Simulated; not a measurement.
From G(t) - G(o) back to temperature T: competing polymorphs of an oxide film: bulk, surface, grain-boundary, dopant and field terms. Computed by a small Python program. Command: `OMP_NUM_THREADS=1 python calculate.py 3014170 3014171 out.jsonl polymorph inv`. One thread of a shared host (Intel(R) Xeon(R) Processor @ 2.30GHz), about 0.02 s of CPU time with the checks.

Phases: monoclinic m (reference), polar orthorhombic o, tetragonal t. Free energies per formula unit (f.u.); 1 J/m^2 x angstrom^3/nm = 6.241509 meV.

Inputs (values chosen for the exercise, of the order of those of hafnia and zirconia):
```
quantity                                    value          unit
energy of the polar phase o over m           60.7      meV/f.u.
energy of the tetragonal phase t over m       124      meV/f.u.
entropy of o over m                        0.0039  meV/(f.u. K)
entropy of t over m                         0.064  meV/(f.u. K)
surface energy of m                          3.05         J/m^2
surface energy of o                          2.57         J/m^2
surface energy of t                          2.19         J/m^2
grain-boundary energy over surface energy     0.5             -
volume per formula unit Omega                34.4    angstrom^3
film thickness h                               22            nm
grain radius R                                 18            nm
dopant content x                              5.4             %
shift of o per % of dopant                   -5.9      meV/f.u.
shift of t per % of dopant                    -11      meV/f.u.
```

Geometry: columnar grains in a film.

Method. Bulk term b = H - T S + (shift) x, zero for m. The undoped bulk turns from m to t at T = H_t/S_t. Area per volume: A = 2/h + f_b/R (two free faces; the side wall 2/R is shared by two grains and carries f_b gamma); G = b + gamma Omega A.

Question. A run gave the result below. Find the temperature T, known to lie between 370 and 660 K.

G(t) - G(o) = -2.891744 meV/f.u.

Answer.

Each step takes the trial c = (a f_b - b f_a)/(f_b - f_a), f being the result less the target and a, b, c the logarithms of the listed values; c replaces end b, the old b replaces a if the sign of f changed, and otherwise f_a is halved.

Scan of the range:
```
temperature T (K)  G(t) - G(o) (meV/f.u.)
370                                3.8395
407                                1.6158
449                               -0.9084
494                               -3.6129
544                               -6.6179
599                               -9.9234
660                              -13.5895
```

False position (Illinois rule, in the logarithm of the input) inside the bracket:
```
step    end a    end b    trial  G(t) - G(o) (meV/f.u.)
1     449.000  494.000  481.577                -2.86630
2     494.000  481.577  481.995                -2.89143
3     494.000  481.995  482.005                -2.89205
4     481.995  482.005  482.000                -2.89174
```

G(t) - G(o) falls at every point of a 13-point scan of the range (every second point is shown), so one value fits; it is bracketed by 449 and 494. The scan shows a straight line, so linear interpolation between any two rows gives the answer at once. Answer: temperature T = 482.0 K.

Caution: this is an equilibrium ranking; real films often keep the phase that nucleates first on cooling from t.
